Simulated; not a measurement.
Inside a calculation. Model: transient enhanced diffusion after implantation: plus-n interstitials, dissolving clusters and loss to the surface. Computed by a small Python program that keeps every step. Command: `OMP_NUM_THREADS=1 python calculate.py 3016011 3016012 out.jsonl ted walk`. One thread of a shared host (Intel(R) Xeon(R) Processor @ 2.30GHz), about 0.01 s of CPU time with the checks. Intermediate numbers are printed to about 7 digits and carried at full precision; extremes and crossings named in words are read from the listed rows.

The implant leaves n Q interstitials in clusters at depth R_p. While clusters last they hold the free interstitials at a supersaturation S = C_I/C_I*; interstitials drain to the surface, and the part f_I of the dopant diffusion that uses interstitials speeds up in proportion to S.

Inputs (values chosen for the exercise, modelled on boron in silicon): dopant prefactor D0 = 0.991 cm^2/s; dopant activation energy E = 3.52 eV; interstitial share f_I of the diffusion = 0.95; prefactor of D_I C_I* = 1.2e+26 1/(cm s); activation energy of D_I C_I* = 4.91 eV; prefactor S0 of the supersaturation = 7.9e-05; energy E_S of the supersaturation = 1.53 eV; implant dose Q = 1.8e+14 1/cm^2; interstitials kept per ion n = 1; depth of the damage R_p = 36 nm; surface recombination length L_s = 11 nm; starting width of the dopant profile sigma_0 = 7.2 nm; anneal (peak) temperature T = 1075 C; hold time t = 3.2 s.

Anneal: isothermal.

Constants: k_B = 8.617333262e-05 eV/K.

## Rates at the anneal temperature

D* = D0 exp(-E/(k_B T)); D_I C_I* = P0 exp(-E_I/(k_B T)); S = 1 + S0 exp(E_S/(k_B T)); flux to the surface J = D_I C_I* (S - 1)/(R_p + L_s); D/D* = f_I S + (1 - f_I)/S, taking vacancies as depleted to 1/S. 1 nm = 1e-7 cm. Temperatures in kelvin are T(C) + 273.15.

equilibrium diffusivity D* = 6.875215e-14 cm^2/s

D_I C_I* = 5.298686e+07 1/(cm s)

supersaturation S = 42.42034

flux J = 4.669646e+14 1/(cm^2 s)

enhancement D/D* = 40.30050

## Duration and total effect at this temperature

The clusters last tau = n Q/J. If they dissolve fully at this T, the extra budget is (D/D* - 1) D* tau.

duration tau = 0.3854682 s

extra budget if complete = 1.041533e-12 cm^2

For f_I S well above 1 this is f_I n Q (R_p + L_s) D*/(D_I C_I*) = 1.04e-12 cm^2, which does not depend on S.

## The anneal

Isothermal: T is constant for the time t. Integrate dN/dt = -J while N > 0 from N = n Q, and d(Dt)/dt = D* (D/D*) while N > 0, D* afterwards; sigma^2 = sigma_0^2 + 2 (Dt).

budget (Dt) with the transient = 1.261540e-12 cm^2

budget without it = 2.200069e-13 cm^2

share of interstitials left = 0

final width sigma = 17.43984 nm

width without the transient = 9.789861 nm

The clusters are gone before the end. The budget is 5.73 times the equilibrium one. Caution: a constant S is a simplification: real clusters ripen, so S falls during the anneal; extrinsic diffusion, dopant clustering and the effect of the surface on the dopant profile are ignored.

## Complete anneals at different temperatures

Each row is isothermal and lasts just tau = n Q/J; total budget D* (D/D*) tau, equilibrium part D* tau; sigma^2 = sigma_0^2 + 2 (Dt).

Removing all clusters:
```
T (C)         S       tau (s)  total budget (cm^2)  equilibrium part (cm^2)  sigma (nm)
700    6626.774  2.851062e+04         1.048637e-10             1.665710e-14    144.9986
750    2717.566  3.977291e+03         4.665893e-11             1.807303e-14     96.8691
800    1211.280  6.666212e+02         2.239388e-11             1.946081e-14     67.3099
850     580.449  1.309895e+02         1.147937e-11             2.081758e-14     48.4532
900     296.400  2.956843e+01         6.234569e-12             2.214137e-14     36.0382
950     160.121  7.538204e+00         3.564206e-12             2.343095e-14     27.6529
1000     90.981  2.139582e+00         2.133631e-12             2.468563e-14     21.8762
1050     54.123  6.679226e-01         1.331982e-12             2.590516e-14     17.8392
1100     33.590  2.269572e-01         8.644780e-13             2.708964e-14     14.9912
```

tau falls by a factor 130000 from the first row to the last, with an activation energy near E_I - E_S = 3.38 eV. The total budget goes from 1.05e-10 to 8.64e-13 cm^2: a hotter anneal gives less diffusion, as D*/(D_I C_I*) falls with an energy E_I - E = 1.39 eV. This is why damage is removed hot and fast.

Checks made by the program: budget against direct integration (relative difference below 1e-10).
